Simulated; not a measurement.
Changing the correlation length Lambda: low-temperature mobility of a two-dimensional electron gas with static screening. Computed by a small Python program. Command: `OMP_NUM_THREADS=1 python calculate.py 3029298 3029299 out.jsonl twodeg sweep`. One thread of a shared host (Intel(R) Xeon(R) Processor @ 2.30GHz), about 0.05 s of CPU time with the checks.

One subband is filled, the gas is degenerate and scatters at the Fermi circle; one permittivity serves on both sides of the interface. All formulas are in SI units, masses times m_0. Piezoelectric and polar phonons are left out, and n_s is taken as set by a gate, independent of N_i.

Inputs (values chosen for the exercise, modelled on a GaN heterojunction):
```
quantity                                        value    unit
in-plane mass m                                 0.194     m_0
mass across the layer m_z                       0.196     m_0
permittivity eps                                 9.57       -
valley degeneracy g_v                               1       -
sheet density n_s                             2.3e+11  1/cm^2
depletion charge N_d                          8.1e+10  1/cm^2
roughness height Delta                           0.55      nm
remote charge density N_i                     5.8e+11  1/cm^2
distance d of the charges from the interface      4.9      nm
density rho                                      6150  kg/m^3
sound velocity v_l                               8180     m/s
deformation potential D_A                         8.6      eV
temperature T                                     4.2       K
```

Wave function: Fang-Howard. Roughness spectrum: Gaussian.

Constants: m_0 = 9.1093837015e-31 kg; e = 1.602176634e-19 C; eps_0 = 8.8541878128e-12 F/m; hbar = 1.054571817e-34 J s; k_B = 1.380649e-23 J/K.

Method:
- k_F = sqrt(2 pi n_s/g_v); E_F = hbar^2 k_F^2/(2 m); q_TF = g_v m e^2/(2 pi eps eps_0 hbar^2); Fang-Howard parameter b = [12 m_z e^2 (N_d + 11 n_s/32)/(eps eps_0 hbar^2)]^(1/3), mean depth 3/b; effective field F = e (N_d + n_s/2)/(eps eps_0).
- Form factors with u = q/b: screening G(q) = [1 + 9u/8 + 3u^2/8]/(1 + u)^3, remote charge P(q) = exp(-q d)/(1 + u)^3. Dielectric function eps(q) = 1 + q_TF G(q)/q, with q = 2 k_F sin(theta/2).
- Roughness: <|U|^2> = (e F)^2 S(q), S = pi Delta^2 Lambda^2 exp(-q^2 Lambda^2/4).
- 1/tau_t = (m/(pi hbar^3)) int_0^pi (1 - cos theta) <|U|^2>/eps(q)^2 dtheta; the quantum rate 1/tau_q drops the factor (1 - cos theta); 200 Gauss-Legendre points in s with theta = pi s^2, s from 0 to 1; mu = e tau_t/m.
- Remote charges: <|U|^2> = N_i [e^2 P(q)/(2 eps eps_0 q)]^2.
- Unscreened deformation potential in equipartition: 1/tau = m D_A^2 k_B T I/(rho v_l^2 hbar^3), I = int |psi|^4 dz = 3 b/16 for the Fang-Howard function (used for both wave-function options); mu = e tau/m. Bloch-Grueneisen temperature T_BG = 2 hbar v_l k_F/k_B.
- At the Fermi circle the rates add, so 1/mu is the sum; sheet resistance 1/(n_s e mu); mean free path hbar k_F mu/e; the quantum time adds the rates 1/tau_q, with the isotropic acoustic rate e/(m mu).

One run for each value; columns: (1) correlation length Lambda (nm); (2) roughness mobility (cm^2/(V s)); (3) tau_t/tau_q, roughness; (4) mobility mu (cm^2/(V s)); (5) remote-charge mobility (cm^2/(V s)):
```
(1)           (2)     (3)     (4)     (5)
0.50   6.0625e+06  0.6622  7272.1  7300.9
1.50   6.9005e+05  0.6637  7204.8  7300.9
2.60   2.4248e+05  0.6672  7068.6  7300.9
4.50   9.5119e+04  0.6783  6763.1  7300.9
7.70   5.1403e+04  0.7156  6377.5  7300.9
13.00  6.0563e+04  0.8758  6499.4  7300.9
23.00  3.3535e+05  2.1381  7126.1  7300.9
40.00  2.3859e+06  7.0795  7258.7  7300.9
```

Give the missing row, correlation length Lambda (nm) = 0.86.

Computed row; columns: (1) correlation length Lambda (nm); (2) roughness mobility (cm^2/(V s)); (3) tau_t/tau_q, roughness; (4) mobility mu (cm^2/(V s)); (5) remote-charge mobility (cm^2/(V s)):
```
(1)          (2)     (3)     (4)     (5)
0.86  2.0614e+06  0.6625  7255.2  7300.9
```

Interpolating between the two neighbouring rows (the first column on a logarithmic scale, the others too where they are positive) misses most in roughness mobility (cm^2/(V s)), by 0.60 %. Over the rows, roughness mobility (cm^2/(V s)) goes from 6.06e6 through a minimum among these rows, 51400 at 7.70, to 2.39e6; tau_t/tau_q, roughness rises from 0.662 to 7.08 (exponent d ln y / d ln x 0.0010 between the first rows and 2.2 between the last); mobility mu (cm^2/(V s)) goes from 7270 through a minimum among these rows, 6380 at 7.70, to 7260. At the low end the exponent of roughness mobility is -1.99, close to -2: short roughness, S proportional to Lambda^2. Roughness scatters most when k_F Lambda is of order 1, that is near Lambda = 8.3 nm: shorter roughness averages out, longer roughness deflects only through small angles.

Caution (all rows): T is below the Bloch-Grueneisen temperature T_BG, so equipartition fails: the acoustic mobility is only a lower bound and the acoustic share of 1/mu is overstated.

Extremes, crossings and ranges named in words are read from the listed rows.
